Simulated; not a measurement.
Changing the temperature T: gas equilibrium in the Si-H-Cl system over solid silicon: deposition, etching and selectivity. Computed by a small Python program. Command: `OMP_NUM_THREADS=1 python calculate.py 3029443 3029444 out.jsonl sicl sweep`. One thread of a shared host (Intel(R) Xeon(R) Processor @ 2.30GHz), about 0.5 s of CPU time with the checks.

Ideal gas over pure silicon; species H2, HCl, SiCl4, SiHCl3, SiH2Cl2, SiCl2; Cl2 and SiH4 are negligible. Pressures in bar.

Inputs (values chosen for the exercise, modelled on the Si-H-Cl system): pressure p = 0.01 bar; source per H2 in the feed y_s = 0.19; HCl per H2 in the feed y_h = 0.0038; start: log10 p(HCl)/bar = -1.5; largest number of steps = 60.

Silicon source: SiCl4.

dH of formation from Si, H2, Cl2 (kJ/mol): HCl -94.76, SiCl4 -656.2, SiHCl3 -498.7, SiH2Cl2 -325.3, SiCl2 -170.5

dS of formation (J/(mol K)): HCl 6.17, SiCl4 -126, SiHCl3 -102, SiH2Cl2 -91.9, SiCl2 36

Constants: R = 8.314462618 J/(mol K).

Method:
- Per H2: Cl = 4 y_s + y_h, H = 2 + y_h, Si = y_s. Cl/H is conserved; Si/Cl is not.
- K_i = exp[-(dH_i - T dS_i)/(R T)]. Eliminating Cl2 with HCl, a species SiH_a Cl_c has p = K_i K_HCl^(-c) p(HCl)^c p(H2)^((a - c)/2) =: Q_i p(HCl)^c p(H2)^((a - c)/2).
- Two unknowns: for a trial p(HCl), p(H2) follows from the sum of pressures = p; the residual is r = log10[(sum c p)/(2 p(H2) + sum a p)] - log10(Cl/H), the sums running over all species with c chlorine and a hydrogen atoms, HCl included.
- Newton steps in log10 p(HCl) with a backward difference of 1e-6; where no p(H2) fits (a dash) the trial is lowered by 0.5 and later steps stay below it, by halving; the larger root for p(H2) is taken; stop at |r| < 1e-10.
- (Si/Cl) in equilibrium = sum of silicon species/(sum c p). Yield = 1 - (Si/Cl)eq/(Si/Cl)feed: positive for deposition, negative for etching. The feed is at the boundary when y_s/(Cl per H2) equals the equilibrium ratio.

One run for each value:
```
temperature T (K)  equilibrium yield  Si/Cl in equilibrium  share of chlorine as HCl
950                         -0.05456               0.26233                   0.03693
1030                        -0.02393               0.25471                   0.07211
1110                        -0.00167               0.24917                   0.12544
1190                        -0.02254               0.25436                   0.19498
1280                        -0.13400               0.28209                   0.27336
1360                        -0.25465               0.31210                   0.31347
1440                        -0.32497               0.32959                   0.32207
1520                        -0.36034               0.33839                   0.31757
1600                        -0.38293               0.34401                   0.31010
```

Over the rows, equilibrium yield goes from -0.0546 through a maximum among these rows, -0.00167 at 1110, to -0.383; Si/Cl in equilibrium goes from 0.262 through a minimum among these rows, 0.249 at 1110, to 0.344; share of chlorine as HCl goes from 0.0369 through a maximum among these rows, 0.322 at 1440, to 0.310.

Caution (rows 950, 1030, 1110): at this temperature surface kinetics limit the rate, and the equilibrium yield only bounds the size of the real one.

Extremes, crossings and ranges named in words are read from the listed rows.
